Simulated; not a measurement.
Diffusion-limited precipitation (Ham) of oxygen in silicon, with curvature and internal gettering. Changing the starting radius r0. Computed by a small Python program. Command: `OMP_NUM_THREADS=1 python calculate.py 3024035 3024036 out.jsonl oxyprecip sweep`. One thread of a shared host (Intel(R) Xeon(R) Processor @ 2.30GHz), about 0.02 s of CPU time with the checks.

N equal spheres grow from a supersaturated solution; each draws the steady flux of an isolated sphere, and the matrix concentration C falls as they grow.

Inputs (values chosen for the exercise, modelled on interstitial oxygen and iron in Czochralski silicon): oxygen concentration C0 = 5.3e+17 1/cm^3; solubility prefactor = 8e+22 1/cm^3; solubility energy = 1.51 eV; diffusion prefactor = 0.13 cm^2/s; diffusion energy = 2.51 eV; oxygen density in the precipitate C_p = 4.6e+22 1/cm^3; interface energy gamma = 0.33 J/m^2; precipitate density N = 1e+11 1/cm^3; temperature T = 800 C; time t = 11 h.

Constants: k_B = 8.617333262e-05 eV/K; k_B = 1.380649e-23 J/K.

Method:
- C* and D are prefactor x exp(-energy/(k_B T)); S = C0/C*; capillary length l = 2 gamma/(C_p k_B T); critical radius r_c = l/ln S (strain ignored).
- Temperatures in kelvin are T(C) + 273.15.
- dr/dt = D (C - C* exp(l/r))/(C_p r), C = C0 - (4 pi/3) N C_p (r^3 - r0^3), integrated adaptively (tolerance 1e-10); oxygen precipitated = C0 - C, its share of the excess = (C0 - C)/(C0 - C*).

One run for each value:
```
starting radius r0 (nm)  radius r (nm)  oxygen precipitated (1/cm^3)  critical radius r_c (nm)
0.40                              4.37                     1.608e+15                    0.2199
0.61                              4.40                     1.634e+15                    0.2199
0.94                              4.46                     1.689e+15                    0.2199
1.40                              4.58                     1.795e+15                    0.2199
2.20                              4.88                     2.038e+15                    0.2199
3.40                              5.53                     2.500e+15                    0.2199
5.10                              6.71                     3.265e+15                    0.2199
7.80                              8.94                     4.602e+15                    0.2199
12.00                            12.77                     6.791e+15                    0.2199
```

Describe and explain the trends.

Over the rows, radius r (nm) rises from 4.37 to 12.8 (exponent d ln y / d ln x 0.014 between the first rows and 0.83 between the last); oxygen precipitated (1/cm^3) rises from 1.61e15 to 6.79e15 (exponent d ln y / d ln x 0.038 between the first rows and 0.90 between the last). Before depletion r^2 grows by nearly the same amount for every seed well above r_c, so the start matters only while r0 is comparable with r; seeds near r_c lag.

Caution (all rows): a critical radius of a few angstrom is a cluster of a few atoms, where a continuum interface energy is only a guide.
